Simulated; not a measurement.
Polytypes and stacking faults of a tetrahedral semiconductor in an axial Ising model with couplings up to third neighbours. Changing the J1. Computed by a small Python program. Command: `OMP_NUM_THREADS=1 python calculate.py 3026783 3026784 out.jsonl polytype sweep`. One thread of a shared host (Intel(R) Xeon(R) Processor @ 2.30GHz), about 0.02 s of CPU time with the checks.

Each double layer has s = +1 or -1 for the sense of its stacking step; E per pair of atoms = E0 - sum_n J_n <s_i s_(i+n)>, n = 1, 2, 3. Hexagonality h = (1 - <s_i s_(i+1)>)/2.

Inputs (values chosen for the exercise, of the order of those of ZnS for J, a, G and the gaps): J2 = -0.084 meV/pair; J3 = 0.05 meV/pair; basal lattice constant a = 3.82 angstrom; shear modulus G = 32.3 GPa; Poisson ratio nu = 0.17; gap of 3C = 3.72 eV; gap of 4H = 3.8 eV.

Host polytype: 3C.

correlations of the repeat units 3C (+), 2H (+-), 4H (++--), 6H (+++---), 15R (+++--), 8H (++++----), 21R (++++---), 9R (++-), rows 3C, 2H, 4H, 6H, 15R, 8H, 21R, 9R, columns n = 1, n = 2, n = 3:
$$\begin{pmatrix}
1.000000 & 1.000000 & 1.000000 \\
-1.000000 & 1.000000 & -1.000000 \\
0.000000 & -1.000000 & 0.000000 \\
0.333333 & -0.333333 & -1.000000 \\
0.200000 & -0.600000 & -0.600000 \\
0.500000 & 0.000000 & -0.500000 \\
0.428571 & -0.142857 & -0.714286 \\
-0.333333 & -0.333333 & 1.000000
\end{pmatrix}$$

fault coefficients k_n, rows intrinsic, extrinsic, twin boundary, columns J1, J2, J3:
$$\begin{pmatrix}
4 & 4 & 4 \\
4 & 8 & 8 \\
2 & 4 & 6
\end{pmatrix}$$

Constants: 1 eV/angstrom^2 = 16.02176634 J/m^2.

Method:
- E - E(3C) = sum_n J_n (1 - C_n), C_n = <s_i s_(i+n)>. The gap is taken linear in h between 3C (h = 0) and 4H (h = 1/2), a rough rule, with a dash beyond.
- Faults in 3C: the sequences intrinsic (-), extrinsic (--), twin boundary (+ turns to -) are put between perfect repeats; k_n = (layers x C_n of the host) - sum_i s_i s_(i+n). gamma = sum k_n J_n/A, A = (sqrt 3/2) a^2; 1 meV/angstrom^2 = 16.02177 mJ/m^2.
- Screw line, bounded by the intrinsic fault of energy gamma: b = a, partials b_p = a/sqrt 3; d = G b_p^2 (2 - 3 nu)/(8 pi gamma (1 - nu)). One partial is driven off by the shear stress gamma/b_p along its Burgers vector.

One run for each value; columns: (1) J1 (meV/pair); (2) E(2H) - E(3C) (meV/pair); (3) E(4H) - E(3C) (meV/pair); (4) E(6H) - E(3C) (meV/pair); (5) energy of the glide fault, intrinsic (mJ/m^2); (6) splitting width d (nm):
```
(1)      (2)    (3)     (4)     (5)     (6)
0.912  1.924  0.794  0.5960   4.453  25.204
1.200  2.500  1.082  0.7880   5.913  18.979
1.500  3.100  1.382  0.9880   7.434  15.095
1.790  3.680  1.672  1.1813   8.905  12.602
2.080  4.260  1.962  1.3747  10.376  10.816
2.370  4.840  2.252  1.5680  11.846   9.473
2.660  5.420  2.542  1.7613  13.317   8.427
2.960  6.020  2.842  1.9613  14.838   7.563
3.250  6.600  3.132  2.1547  16.309   6.881
```

Over the rows, E(2H) - E(3C) (meV/pair) rises from 1.92 to 6.60; E(4H) - E(3C) (meV/pair) rises from 0.794 to 3.13; E(6H) - E(3C) (meV/pair) rises from 0.596 to 2.15. All energies are linear in J1, with slopes 2, 1 and 2/3 for 2H, 4H and 6H: twice the hexagonality.

Extremes, crossings and ranges named in words are read from the listed rows.
